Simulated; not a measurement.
Heavy doping: band filling, gap narrowing, band tails and the effective intrinsic density: one step, computed by a small program.

An n-type crystal above its Mott density, with all dopants ionised: n = N_D - N_A, ionised centres N_I = N_D + N_A. Valleys are taken as spherical with mass m_e.

Question. Screening, narrowing and potential fluctuations. Screening: q^2 = (e/(eps eps_0)) dn/dE_F. Exchange lowers the conduction band by (1/pi) k_F e^2/(4 pi eps_0 eps) (T = 0 Hartree-Fock at k_F, taken as a rigid shift). Screening raises the valence band by (q/2) e^2/(4 pi eps_0 eps) (static Coulomb hole). The narrowing is the sum; electron correlation and carrier-ion shifts are left out. Root-mean-square potential of randomly placed ions: V_rms = (e^2/(4 pi eps_0 eps)) sqrt(2 pi N_I/q).

Inputs (values chosen for the exercise, modelled on ZnO): valleys M_c = 1; dielectric constant eps = 8.5; donor density N_D = 1.2e+19 cm^-3; compensation ratio N_A/N_D = 0.5; temperature T = 150 K.

Conduction band: non-parabolic (Kane).

n = 6.00e+18 cm^-3

dn/dE_F = 1.830357e+20 cm^-3/eV

Constants: e = 1.602176634e-19 C; eps_0 = 8.8541878128e-12 F/m; e^2/(4 pi eps_0) = 14.39964548 eV angstrom; k_B = 8.617333262e-05 eV/K.

Give: screening length 1/q; exchange term; Coulomb-hole term; gap narrowing; V_rms.

Answer.

screening length 1/q = 16.020 angstrom

exchange term = 30.314 meV

Coulomb-hole term = 52.874 meV

gap narrowing = 83.188 meV

V_rms = 72.109 meV

Caution: V_rms exceeds both E_F and k_B T, so band tails reshape the edge. Caution: r_s is above 1.2, where these high-density terms are rough.

Cost: the run behind this took 0.02 s of wall time on one thread of Intel Xeon at 2.3 GHz. The host was shared, so the time is rough.
